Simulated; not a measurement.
Inside a calculation. Model: p-channel MOS with a buried SiGe layer: buried and surface channels.

Numbers from a small program (`OMP_NUM_THREADS=1 python calculate.py 2042107 2042108 out.jsonl`; about 0.02 s on one thread of a shared Intel Xeon 2.30GHz). Printed values are rounded.

Gate, insulator, undoped silicon cap (tc), undoped SiGe layer (tw), n-type body with full ionisation. One permittivity for all semiconductor layers. u is the upward band bending at the top of the SiGe layer, where the buried holes p2 sit as a sheet; the surface holes p1 sit at the insulator. Each sheet is one two-dimensional band: p = D Vt ln(1 + exp(eta)), D = m m0 q/(pi hbar^2). E0 = Eg - Vt ln(Nc/Nd) is the height of the Fermi level above the valence edge in the neutral body. Cox = eps0 eox/tox.

Inputs (values chosen for the exercise); band and dielectric values close to those of silicon: temperature T = 300 K; band gap Eg = 1.13 eV; relative permittivity eps_r = 11.7; conduction-band density of states at T Nc = 2.76e19 cm^-3; relative permittivity of the gate insulator (close to silicon dioxide) eox = 3.9; insulator thickness tox = 3.9 nm; donor density of the body below the channel Nd = 6.9e16 cm^-3; flat-band voltage Vfb = 0.81 V; germanium fraction of the buried layer x = 0.26; valence-band offset per unit of x kv = 0.8 eV; silicon cap thickness tc = 3.1 nm; thickness of the SiGe layer tw = 5.2 nm; density-of-states mass of holes at the surface m1 = 0.48 m0; density-of-states mass of holes in the SiGe m2 = 0.37 m0; hole mobility at the surface u1 = 110 cm^2/(V s); hole mobility in the SiGe u2 = 400 cm^2/(V s); quantisation energy, taken equal in both channels Eq = 0.03 eV; gate voltage Vg = -0.86 V.

Constants: q = 1.602176634e-19 C, kB = 1.380649e-23 J/K, hbar = 1.054571817e-34 J s, m0 = 9.1093837015e-31 kg, Vt = kB T/q, eps0 = 8.8541878128e-14 F/cm where lengths are in cm. Results are converted to the units shown.

Range of the model: Fixed quantisation energies and sheet charges are rough: real levels rise with the field, and thin caps let the two channels merge.

## Starting value

u = 0.85 V.

u at the start = 0.85 V

## Iteration 1: new u

Depletion below the SiGe: u - Vt = q Nd W^2/(2 eps0 eps_r) + q Nd W tw/(eps0 eps_r); N_dep = Nd W; eta2 = (u + kv x - Eq - E0)/Vt; us = u + q (N_dep + p2) tc/(eps0 eps_r); eta1 = (us - Eq - E0)/Vt; Vg = Vfb - us - q (N_dep + p1 + p2)/Cox. Newton step u(new) = u - (Vg(u) - Vg)/s, s = dVg/du by central differences over 1e-6 V.

W = 119.1899 nm
N_dep = 8.224100e11 cm^-2
p2 = 8.660648e12 cm^-2
us = 1.304659 V
p1 = 6.006324e13 cm^-2
Vg(u) = -13.07915 V
s = -307.7228
u after iteration 1 = 0.8102917 V

## Iteration 2: new u

As before.

W = 116.1616 nm
N_dep = 8.015152e11 cm^-2
p2 = 3.916897e12 cm^-2
us = 1.036513 V
p1 = 7.644036e12 cm^-2
Vg(u) = -2.463514 V
s = -181.4608
u after iteration 2 = 0.8014550 V

## Course of the iteration

Stop when the step is below 1e-10 V, or after 40 iterations.

Course of the iteration:
```
iteration	u before the step (V)	step (V)
1	0.85	-0.0397
2	0.8102917	-8.84e-3
3	0.8014550	-5.13e-3
4	0.7963257	-2.19e-3
5	0.7941341	-2.94e-4
6	0.7938401	-4.33e-6
7	0.7938358	-9.11e-10
8	0.7938358	< 1e-14
```

Converged in 8 iterations.

## Hole sheets and mean mobility

converged u = 0.7938358 V

Depletion below the SiGe: u - Vt = q Nd W^2/(2 eps0 eps_r) + q Nd W tw/(eps0 eps_r); N_dep = Nd W; eta2 = (u + kv x - Eq - E0)/Vt; us = u + q (N_dep + p2) tc/(eps0 eps_r); eta1 = (us - Eq - E0)/Vt; Vg = Vfb - us - q (N_dep + p1 + p2)/Cox. Share p2/(p1 + p2); mean mobility (u1 p1 + u2 p2)/(p1 + p2); field in the cap q (N_dep + p2)/(eps0 eps_r).

p2 = 2.524679e12 cm^-2
p1 = 6.456449e11 cm^-2
share in the SiGe = 79.63473 %
mean mobility = 340.9407 cm^2/(V s)
field in the cap = 0.5130635 MV/cm
drop across the cap = 0.1590497 V

The drop across the cap is 0.765 of the offset kv x = 0.208 eV, so the surface is the shallower well for holes.
